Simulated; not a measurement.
Sublimation growth of silicon carbide: vapour species, transport through an inert gas, growth rate and heat balance. Changing the seed temperature T. Computed by a small Python program. Command: `OMP_NUM_THREADS=1 python calculate.py 3120195 3120196 out.jsonl pvt sweep`. One thread of a shared host (Intel(R) Xeon(R) Processor @ 2.30GHz), about 0.01 s of CPU time with the checks.

One-dimensional transport from source to seed; both surfaces are in equilibrium with SiC and carbon. Silicon is in excess in the vapour, so the carbon flux sets the growth. Molar volume of SiC 12.47 cm^3/mol; masses 28.09, 68.18 and 52.11 g/mol for Si, Si2C and SiC2.

Inputs (values chosen for the exercise, of the order of those over SiC in contact with graphite): A(Si) = 12.81; B(Si) = 27540 K; A(Si2C) = 14.93; B(Si2C) = 34250 K; A(SiC2) = 15.07; B(SiC2) = 34100 K; source less seed temperature = 150 K; gap L = 0.45 cm; inert gas pressure p = 14000 Pa; diffusivity at 273 K and 1e5 Pa = 0.16 cm^2/s; temperature exponent of D = 1.62; sticking coefficient alpha = 0.14; boule length = 3.6 cm.

Constants: k_B = 1.380649e-23 J/K; u = 1.6605390666e-27 kg; N_A = 6.02214076e+23 1/mol.

Method:
- log10(p_i/Pa) = A_i - B_i/T.
- Si/C = (p_Si + 2 p_Si2C + p_SiC2)/(p_Si2C + 2 p_SiC2); the carbon carried is p_Si2C + 2 p_SiC2.
- D = D0 (T_m/273)^n (1e5/p) at the mean temperature T_m. Flux of species i: J_i = (p_source - p_seed)/(R_d + R_i), R_d = k_B T_m L/D, R_i = 2 sqrt(2 pi m_i k_B T_m)/alpha for the two surfaces. Growth rate = (J_Si2C + 2 J_SiC2) V_m/N_A.
- Excess silicon = (J_Si + 2 J_Si2C + J_SiC2)/(J_Si2C + 2 J_SiC2) - 1.

One run for each value; columns: (1) seed temperature T (K); (2) growth rate (mm/h); (3) Si/C in the vapour at the seed; (4) excess silicon per SiC grown; (5) total at the source (Pa):
```
(1)          (2)     (3)     (4)         (5)
2150  7.3556e-03  3.2161  1.2755  9.7030e+00
2219  1.9938e-02  2.7516  1.0224  2.3013e+01
2288  5.1007e-02  2.3992  0.8253  5.2371e+01
2356  1.2220e-01  2.1313  0.6721  1.1346e+02
2425  2.8250e-01  1.9190  0.5480  2.4002e+02
2494  6.2429e-01  1.7514  0.4481  4.9127e+02
2562  1.3094e+00  1.6193  0.3680  9.6547e+02
2631  2.6720e+00  1.5110  0.3013  1.8618e+03
2700  5.2613e+00  1.4229  0.2462  3.4935e+03
```

What does the table show, and why?

Over the rows, growth rate (mm/h) rises from 0.00736 to 5.26 (exponent d ln y / d ln x 32 between the first rows and 26 between the last); Si/C in the vapour at the seed falls from 3.22 to 1.42 (exponent d ln y / d ln x -4.9 between the first rows and -2.3 between the last); excess silicon per SiC grown falls from 1.28 to 0.246 (exponent d ln y / d ln x -7.0 between the first rows and -7.8 between the last). A line of ln(rate) against 1/(k_B T) (k_B = 8.617333e-5 eV/K) gives an apparent activation energy of 5.98 eV, against ln(10) k_B B = 6.77 eV for SiC2. Si/C falls on heating because the carbon species have the larger B.

Caution (rows 2700): rates of several mm/h are above those at which good crystals are usually grown; heat removal and polytype stability then limit.
